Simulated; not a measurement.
Inside a calculation: six-band Luttinger-Kohn model with strain. Values are carried at full precision from step to step, so a last printed digit may differ when a step is redone from the rounded ones.

Constants: hbar^2/2m0 = 3.80998211 eV angstrom^2.

Inputs chosen for the exercise (near those of GaAs; not measured data): C11 = 121.7 GPa; C12 = 57 GPa; C44 = 60.1 GPa; load = biaxial (001) (kind of stress); X = 1.22 GPa (stress); Dso = 0.344 eV (spin-orbit splitting); g1 = 6.98 (Luttinger gamma1); g2 = 2.06 (gamma2); g3 = 2.93 (gamma3); av = 1.16 eV (valence hydrostatic potential); b = -2.01 eV (tetragonal shear potential); d = -4.77 eV (trigonal shear potential); k = (-0.021, 0.053, 0) 1/angstrom (wave vector); kmax = 0.04 1/angstrom (end of the path).

## Strain from a biaxial (001) stress

s11 = (C11 + C12)/((C11 - C12)(C11 + 2 C12)), s12 = -C12/((C11 - C12)(C11 + 2 C12)), s44 = 1/C44; exx = s11 sxx + s12 (syy + szz) and cyclic, exy = s44 sxy/2; tension is positive. A uniaxial stress X along the unit vector n is s_ij = X n_i n_j. Here sxx = syy = X, all else zero.

s11, s12, s44 (1/TPa): 11.7182  -3.7378  16.6389

strain tensor:
```
          x         y          z
x  0.009736  0.000000   0.000000
y  0.000000  0.009736   0.000000
z  0.000000  0.000000  -0.009120
```

The volume changes by +1.035 %; there is no shear in the cubic axes, so d does not enter.

## The terms P, Q, R, S at one k

P = c g1 k^2 - av tr(e); Q = c g2 (kx^2 + ky^2 - 2 kz^2) - (b/2)(exx + eyy - 2 ezz); R = c sqrt3 [-g2 (kx^2 - ky^2) + 2i g3 kx ky] + (sqrt3/2) b (exx - eyy) - i d exy; S = 2 c sqrt3 g3 (kx - i ky) kz - d (exz - i eyz); c = hbar^2/2m0, e the strain tensor (not engineering shear).

Form the four terms.

Terms (eV):

| term | from k | from strain |
|---|---|---|
| P | 0.08643 | -0.01201 |
| Q | 0.02551 | 0.03790 |
| R | 0.03219-0.04304i | 0.00000 |
| S | 0.00000 | 0.00000 |

## The Hamiltonian

Six-band Luttinger-Kohn model in the basis |3/2,3/2>, |3/2,1/2>, |3/2,-1/2>, |3/2,-3/2>, |1/2,1/2>, |1/2,-1/2>, electron energies, zero at the top of the unstrained valence band. H = -[rows: (P+Q, -S, R, 0, -S/r2, r2 R); (-S*, P-Q, 0, R, -r2 Q, r32 S); (R*, 0, P-Q, S, r32 S*, r2 Q); (0, R*, S*, P+Q, -r2 R*, -S*/r2); (-S*/r2, -r2 Q, r32 S, -r2 R, P+Dso, 0); (r2 R*, r32 S*, r2 Q, -S/r2, 0, P+Dso)], r2 = sqrt(2), r32 = sqrt(3/2). Levels are twofold.

Each term is the sum of its two parts.

H(k) (eV), lower triangle (Hermitian):
```
                  3/2,3/2          3/2,1/2  3/2,-1/2        3/2,-3/2  1/2,1/2  1/2,-1/2
3/2,3/2           -0.1378
3/2,1/2                 0          -0.0110
3/2,-1/2  -0.0322-0.0430i                0   -0.0110
3/2,-3/2                0  -0.0322-0.0430i         0         -0.1378
1/2,1/2                 0           0.0897         0  0.0455-0.0609i  -0.4184
1/2,-1/2  -0.0455-0.0609i                0   -0.0897               0        0   -0.4184
```

## Levels and their make-up

Diagonalise H. The weights add +m and -m and are averaged over each pair; m is taken along z.

levels from the top, each twofold (eV): 0.0176  -0.1248  -0.4601

weights:
```
               top  second  third
|3/2,+-3/2>  0.065   0.868  0.067
|3/2,+-1/2>  0.912   0.041  0.048
|1/2,+-1/2>  0.023   0.092  0.885
```

The top pair is 91 % |3/2,+-1/2>, the second pair is 87 % |3/2,+-3/2> and the third pair is 89 % |1/2,+-1/2>.

## Band edges at k = 0
Diagonalise H at k = 0. The weights add +m and -m (m along z) and are averaged over each pair.

edges from the top (eV): 0.0573  -0.0259  -0.3394

weights at k = 0:
```
               top  second  third
|3/2,+-3/2>  0.000   1.000  0.000
|3/2,+-1/2>  0.981   0.000  0.019
|1/2,+-1/2>  0.019   0.000  0.981
```

The stress splits the top two pairs by 83.2 meV, 3.22 times kT at 300 K (25.85 meV); the third lies 396.7 meV below the top, against Dso = 344 meV without stress.

## The edges in closed form

With R = S = 0: P = -av tr(e), Q = -(b/2)(exx + eyy - 2 ezz), W = sqrt(Dso^2 + 2 Dso Q + 9 Q^2); E(HH) = -P - Q, E(LH) and E(SO) = -P + (Q - Dso +/- W)/2. Without the coupling to the split-off band E(LH) = -P + Q.

P = -0.01201 eV
Q = 0.03790 eV
W = 0.39666 eV

E(HH), E(LH), E(SO) (eV): -0.0259  0.0573  -0.3394

E(LH) without the coupling = 0.0499 eV

The light-hole edge is on top. The coupling raises the light-hole edge by 7.4 meV; to lowest order it is 2 Q^2/Dso = 8.4 meV, with |Q|/Dso = 0.11.

## Polarisation of the edge transitions

In the basis X, Y, Z times spin, H(k = 0) has -Dso/3 + l exx + m (eyy + ezz) on the diagonal (cyclic) and n exy off it, l = av + 2 b, m = av - b, n = sqrt(3) d. Spin-orbit term (Dso/3) L.sigma on X, Y, Z with (L_k)_ij = -i epsilon_kij: <X+|H|Y+> = -i Dso/3, <X+|H|Z-> = Dso/3, <Y+|H|Z-> = -i Dso/3, <Z+|H|X-> = -Dso/3, <Z+|H|Y-> = i Dso/3, <X-|H|Y-> = i Dso/3, and their conjugates; + and - are the spin along z. The strength of a transition to an s-like conduction level for light polarised along the unit vector u is the weight of the orbital ux X + uy Y + uz Z in the valence state, summed over spin and averaged over the pair.

strain block of X, Y, Z (eV), lower triangle:
```
          X         Y        Z
X  -0.02589
Y         0  -0.02589
Z         0         0  0.08781
```

Relative strengths:

| polarisation | top | second | third |
|---|---|---|---|
| [100] | 0.106 | 0.500 | 0.394 |
| [010] | 0.106 | 0.500 | 0.394 |
| [001] | 0.788 | 0.000 | 0.212 |
| [110] | 0.106 | 0.500 | 0.394 |
| [1-10] | 0.106 | 0.500 | 0.394 |
| [111] | 0.333 | 0.333 | 0.333 |

The top pair is strongest for light along [001] (0.788) and weakest along [100], [010], [110] and [1-10] (0.106); without strain every direction has 1/3 on average over the fourfold top. For each polarisation the three pairs add up to 1.

## Hole masses at the edges

Curvature at k = 0: m/m0 = -2 c h^2/(E(h u) + E(-h u) - 2 E(0)) with h = 0.0002 1/angstrom along the unit vector u.

Hole masses (m0):

| direction | top | second | third |
|---|---|---|---|
| [110] | 0.240 | 0.111 | 0.129 |
| [1-10] | 0.240 | 0.111 | 0.129 |
| [100] | 0.240 | 0.111 | 0.129 |
| [001] | 0.079 | 0.350 | 0.182 |

Of the directions listed, the top pair is lightest along [001] (0.079) and heaviest along [110], [1-10] and [100] (0.240). These masses hold only for hole energies well below the splitting of 83 meV.

## Bands along [100] and [001]

Six points from 0 to kmax in each direction.

Levels (eV):

| direction | \|k\| (1/angstrom) | top | second | third | top, no stress | second, no stress |
|---|---|---|---|---|---|---|
| [100] | 0.000 | 0.0573 | -0.0259 | -0.3394 | 0.0000 | 0.0000 |
| [100] | 0.008 | 0.0563 | -0.0281 | -0.3413 | -0.0007 | -0.0027 |
| [100] | 0.016 | 0.0533 | -0.0347 | -0.3470 | -0.0028 | -0.0107 |
| [100] | 0.024 | 0.0486 | -0.0457 | -0.3569 | -0.0063 | -0.0239 |
| [100] | 0.032 | 0.0423 | -0.0607 | -0.3713 | -0.0112 | -0.0417 |
| [100] | 0.040 | 0.0347 | -0.0795 | -0.3908 | -0.0174 | -0.0638 |
| [001] | 0.000 | 0.0573 | -0.0259 | -0.3394 | 0.0000 | 0.0000 |
| [001] | 0.008 | 0.0542 | -0.0266 | -0.3407 | -0.0007 | -0.0027 |
| [001] | 0.016 | 0.0451 | -0.0287 | -0.3448 | -0.0028 | -0.0107 |
| [001] | 0.024 | 0.0300 | -0.0322 | -0.3517 | -0.0063 | -0.0239 |
| [001] | 0.032 | 0.0092 | -0.0371 | -0.3618 | -0.0112 | -0.0417 |
| [001] | 0.040 | -0.0168 | -0.0433 | -0.3755 | -0.0174 | -0.0638 |

## Checks

- Levels against the same model in the basis X, Y, Z times spin: they agree to 1e-10 or better.
- Closed-form edges against the diagonalisation: they agree to 1e-10 or better.

A small program: `OMP_NUM_THREADS=1 python calculate.py 1081101 1081102 out.jsonl`; about 0.3 s, one thread, shared Intel(R) Xeon(R) Processor @ 2.30GHz.
